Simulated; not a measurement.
Competing polymorphs of an oxide film: bulk, surface, grain-boundary, dopant and field terms: one step, computed by a small program. Command: `OMP_NUM_THREADS=1 python calculate.py 3022281 3022282 out.jsonl polymorph walk`. One thread of a shared host (Intel(R) Xeon(R) Processor @ 2.30GHz), about 0.01 s of CPU time with the checks.

Phases: monoclinic m (reference), polar orthorhombic o, tetragonal t. Free energies per formula unit (f.u.); 1 J/m^2 x angstrom^3/nm = 6.241509 meV.

Task: Crossing points. With G = b + gamma Omega A (b the bulk free energy per formula unit, A the area per volume), two phases i, j cross at A_ij = (b_j - b_i)/(Omega (gamma_i - gamma_j)); o has a window only if A_mo < A_ot.

Inputs (values chosen for the exercise, of the order of those of hafnia and zirconia):
```
quantity                       value        unit
surface energy of m             3.21       J/m^2
surface energy of o             2.85       J/m^2
surface energy of t             2.76       J/m^2
volume per formula unit Omega   34.9  angstrom^3
temperature T                    300           K
```

b (meV/f.u.): m 0.00, o 47.16, t 67.90

Give: A_mo; A_ot; A_mt.

Result:

A_mo = 0.6014 1/nm

A_ot = 1.058 1/nm

A_mt = 0.6927 1/nm

o is lowest for A between 0.601 and 1.058 1/nm, m below and t above.
